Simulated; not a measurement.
## Charge stability of a double quantum dot, constant-interaction model with a charge sensor: from two dots to one

Capacitance matrix C = [[C1, -Cm], [-Cm, C2]], C1 = G1 + X1 + Cm + L1, C2 = G2 + X2 + Cm + L2. Gate charges n1 = (G1 V1 + X1 V2)/q, n2 = (X2 V1 + G2 V2)/q. The state (N1, N2) has U = (1/2) d^T E d with d = (N1 - n1, N2 - n2) and E = q^2 C^(-1). Leads at 0 V; no tunnel coupling, spin or level spacing. The sensor reads s1 <N1> + s2 <N2>.

The states (0,0), (1,0), (0,1) meet where E n = (EC1/2, EC2/2), and (1,1), (1,0), (0,1) where E n = (EC1/2 + ECm, EC2/2 + ECm); the gate voltages follow from n.

Inputs (values chosen for the exercise):
```
symbol,value,unit,meaning
G1,2.1,aF,gate 1 to dot 1
G2,2.5,aF,gate 2 to dot 2
X1,0.44,aF,gate 2 to dot 1
X2,0.58,aF,gate 1 to dot 2
L1,5.7,aF,dot 1 to leads and ground
L2,6.2,aF,dot 2 to leads and ground
```

Constants: q = 1.602176634e-19 C. Results are converted to the units shown.

Results:
```
Cm (aF)	EC1 (meV)	ECm (meV)	ECm/EC1	separation of the triple points in n1 + n2
0.1	19.21	0.2048	0.01066	0.02240
0.22	18.95	0.4388	0.02316	0.04799
0.47	18.44	0.8890	0.04821	0.09722
0.98	17.56	1.677	0.09552	0.1834
2.1	16.10	2.971	0.1845	0.3248
4.4	14.27	4.591	0.3216	0.5020
9.3	12.43	6.224	0.5005	0.6806
42	10.11	8.284	0.8190	0.9059
88	9.632	8.713	0.9046	0.9527
```

Estimate the missing row, Cm = 20 aF.

Computed row:
```
Cm (aF)	EC1 (meV)	ECm (meV)	ECm/EC1	separation of the triple points in n1 + n2
20	10.99	7.507	0.6831	0.8209
```

With this row back in the table: ECm/EC1 rises from 0.0107 to 0.905 (it equals Cm/C2), and the separation rises from 0.0224 to 0.953. Zero means a square lattice of independent dots; 1 means parallel lines one electron apart, as for a single large dot. EC1 falls from 19.2 to 9.63 meV.

A small program, about 0.01 s, one thread, Intel Xeon 2.30GHz (shared host): `OMP_NUM_THREADS=1 python calculate.py 2470124 2470125 out.jsonl`
